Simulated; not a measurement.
# Changing the source less seed temperature

Model: sublimation growth of silicon carbide: vapour species, transport through an inert gas, growth rate and heat balance. Computed by a small Python program. Command: `OMP_NUM_THREADS=1 python calculate.py 3121024 3121025 out.jsonl pvt sweep`. One thread of a shared host (Intel(R) Xeon(R) Processor @ 2.30GHz), about 0.01 s of CPU time with the checks.

One-dimensional transport from source to seed; both surfaces are in equilibrium with SiC and carbon. Silicon is in excess in the vapour, so the carbon flux sets the growth. Molar volume of SiC 12.47 cm^3/mol; masses 28.09, 68.18 and 52.11 g/mol for Si, Si2C and SiC2.

Inputs (values chosen for the exercise, of the order of those over SiC in contact with graphite):
```
quantity                             value      unit
A(Si)                                12.81         -
B(Si)                                27450         K
A(Si2C)                              14.94         -
B(Si2C)                              34180         K
A(SiC2)                              15.06         -
B(SiC2)                              34080         K
seed temperature T                    2550         K
gap L                                 0.42        cm
inert gas pressure p                   380        Pa
diffusivity at 273 K and 1e5 Pa       0.15    cm^2/s
temperature exponent of D             1.74         -
sticking coefficient alpha               1         -
thermal conductivity of the crystal   0.22  W/(cm K)
heat released per mole of SiC          569    kJ/mol
boule length                          0.52        cm
```

Constants: k_B = 1.380649e-23 J/K; u = 1.6605390666e-27 kg; N_A = 6.02214076e+23 1/mol.

Method:
- log10(p_i/Pa) = A_i - B_i/T.
- Si/C = (p_Si + 2 p_Si2C + p_SiC2)/(p_Si2C + 2 p_SiC2); the carbon carried is p_Si2C + 2 p_SiC2.
- D = D0 (T_m/273)^n (1e5/p) at the mean temperature T_m. Flux of species i: J_i = (p_source - p_seed)/(R_d + R_i), R_d = k_B T_m L/D, R_i = 2 sqrt(2 pi m_i k_B T_m)/alpha for the two surfaces. Growth rate = (J_Si2C + 2 J_SiC2) V_m/N_A.
- Excess silicon = (J_Si + 2 J_Si2C + J_SiC2)/(J_Si2C + 2 J_SiC2) - 1.
- The heat of growth q = rate x heat/V_m must flow back through the boule and raises its face by q h/k. With the back of the boule held at T, the face sits at T + x where x = q(T + x, dT - x) h/k; other heat flows are left out.

One run for each value; columns: (1) source less seed temperature (K); (2) growth rate (mm/h); (3) rate with self-heating (mm/h); (4) ratio of carbon carried, source over seed:
```
(1)       (2)     (3)     (4)
5.0      0.59   0.436   1.062
8.7      1.04   0.775   1.110
15.0     1.87   1.382   1.197
27.0     3.60   2.654   1.381
82.0    15.30  10.836   2.610
140.0   37.86  24.752   4.967
250.0  140.83  65.220  15.638
```

Give the missing row, source less seed temperature (K) = 47.0.

Computed row; columns: (1) source less seed temperature (K); (2) growth rate (mm/h); (3) rate with self-heating (mm/h); (4) ratio of carbon carried, source over seed:
```
(1)    (2)    (3)    (4)
47.0  7.07  5.148  1.746
```

Interpolating between the two neighbouring rows (the first column on a logarithmic scale, the others too where they are positive) misses most in ratio of carbon carried, source over seed, by 8.7 %. Over the rows, growth rate (mm/h) rises from 0.587 to 141 (exponent d ln y / d ln x 1.0 between the first rows and 2.3 between the last); rate with self-heating (mm/h) rises from 0.436 to 65.2 (exponent d ln y / d ln x 1.0 between the first rows and 1.7 between the last); ratio of carbon carried, source over seed rises from 1.06 to 15.6 (exponent d ln y / d ln x 0.080 between the first rows and 2.0 between the last). At the low end the exponent of growth rate is 1.04, close to 1: a small driving force.

Caution (all rows): the vapour is not dilute in the inert gas, so convective (Stefan) flow, left out here, raises the flux. Caution (rows 27.0, 47.0, 82.0, 140, 250): rates of several mm/h are above those at which good crystals are usually grown; heat removal and polytype stability then limit.
